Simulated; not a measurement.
Gas equilibrium in the Si-H-Cl system over solid silicon: deposition, etching and selectivity: one step, computed by a small program. Command: `OMP_NUM_THREADS=1 python calculate.py 3004024 3004025 out.jsonl sicl walk`. One thread of a shared host (Intel(R) Xeon(R) Processor @ 2.30GHz), about 0.2 s of CPU time with the checks.

Ideal gas over pure silicon; species H2, HCl, SiCl4, SiHCl3, SiH2Cl2, SiCl2; Cl2 and SiH4 are negligible. Pressures in bar.

Question. Equilibrium constants. K_i = exp[-(dH_i - T dS_i)/(R T)]. Eliminating Cl2 with HCl, a species SiH_a Cl_c has p = K_i K_HCl^(-c) p(HCl)^c p(H2)^((a - c)/2) =: Q_i p(HCl)^c p(H2)^((a - c)/2).

Inputs (values chosen for the exercise, modelled on the Si-H-Cl system): temperature T = 1120 K.

Silicon source: SiCl4.

dH of formation from Si, H2, Cl2 (kJ/mol): HCl -94.38, SiCl4 -656.5, SiHCl3 -496.8, SiH2Cl2 -324.2, SiCl2 -170.5

dS of formation (J/(mol K)): HCl 5.91, SiCl4 -130, SiHCl3 -105, SiH2Cl2 -90.4, SiCl2 35.1

Constants: R = 8.314462618 J/(mol K).

Give: log10 K_i; log10 Q_i.

Answer.

log10 K_i: HCl 4.710, SiCl4 23.827, SiHCl3 17.685, SiH2Cl2 10.398, SiCl2 9.785

log10 Q_i: SiCl4 4.9857, SiHCl3 3.5539, SiH2Cl2 0.9772, SiCl2 0.3644
